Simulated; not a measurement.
p-channel MOS with a buried SiGe layer: buried and surface channels: two steps of the calculation.

Gate, insulator, undoped silicon cap (tc), undoped SiGe layer (tw), n-type body with full ionisation. One permittivity for all semiconductor layers. u is the upward band bending at the top of the SiGe layer, where the buried holes p2 sit as a sheet; the surface holes p1 sit at the insulator. Each sheet is one two-dimensional band: p = D Vt ln(1 + exp(eta)), D = m m0 q/(pi hbar^2). E0 = Eg - Vt ln(Nc/Nd) is the height of the Fermi level above the valence edge in the neutral body. Cox = eps0 eox/tox.

Inputs (values chosen for the exercise); band and dielectric values close to those of silicon:
- T = 350 K (temperature)
- Eg = 1.11 eV (band gap)
- eps_r = 11.8 (relative permittivity)
- Nc = 3.47e19 cm^-3 (conduction-band density of states at T)
- eox = 3.9 (relative permittivity of the gate insulator (close to silicon dioxide))
- tox = 2.5 nm (insulator thickness)
- Nd = 3.7e16 cm^-3 (donor density of the body below the channel)
- Vfb = 0.27 V (flat-band voltage)
- x = 0.34 (germanium fraction of the buried layer)
- kv = 0.72 eV (valence-band offset per unit of x)
- tc = 3.4 nm (silicon cap thickness)
- tw = 9.7 nm (thickness of the SiGe layer)
- m1 = 0.58 m0 (density-of-states mass of holes at the surface)
- m2 = 0.31 m0 (density-of-states mass of holes in the SiGe)
- u1 = 72 cm^2/(V s) (hole mobility at the surface)
- u2 = 260 cm^2/(V s) (hole mobility in the SiGe)
- Eq = 0.02 eV (quantisation energy, taken equal in both channels)
- Vg = -1.18 V (gate voltage)

Constants: q = 1.602176634e-19 C, kB = 1.380649e-23 J/K, hbar = 1.054571817e-34 J s, m0 = 9.1093837015e-31 kg, Vt = kB T/q, eps0 = 8.8541878128e-14 F/cm where lengths are in cm. Results are converted to the units shown.

Task 1. New u. Depletion below the SiGe: u - Vt = q Nd W^2/(2 eps0 eps_r) + q Nd W tw/(eps0 eps_r); N_dep = Nd W; eta2 = (u + kv x - Eq - E0)/Vt; us = u + q (N_dep + p2) tc/(eps0 eps_r); eta1 = (us - Eq - E0)/Vt; Vg = Vfb - us - q (N_dep + p1 + p2)/Cox. Newton step u(new) = u - (Vg(u) - Vg)/s, s = dVg/du by central differences over 1e-6 V.

u at the start = 0.66 V

Give: W; N_dep; p2; us; p1; Vg(u); s; u after iteration 1.

Result 1.

W = 139.62 nm
N_dep = 5.1658e11 cm^-2
p2 = 1.6770e12 cm^-2
us = 0.77437 V
p1 = 5.1699e10 cm^-2
Vg(u) = -0.76480 V
s = -9.3434
u after iteration 1 = 0.70444 V

Task 2. Hole sheets and mean mobility. Share p2/(p1 + p2); mean mobility (u1 p1 + u2 p2)/(p1 + p2); field in the cap q (N_dep + p2)/(eps0 eps_r).

converged u = 0.68479090 V

Give: p2; p1; share in the SiGe; mean mobility; field in the cap; drop across the cap.

Result 2.

p2 = 3.115e12 cm^-2
p1 = 1.318e12 cm^-2
share in the SiGe = 70.27 %
mean mobility = 204.1 cm^2/(V s)
field in the cap = 0.5585 MV/cm
drop across the cap = 0.1899 V

The drop across the cap is 0.776 of the offset kv x = 0.245 eV, so the surface is the shallower well for holes.

Range of the model: Fixed quantisation energies and sheet charges are rough: real levels rise with the field, and thin caps let the two channels merge.

A small program, about 0.03 s, one thread, Intel Xeon 2.30GHz (shared host): `OMP_NUM_THREADS=1 python calculate.py 2042099 2042100 out.jsonl`
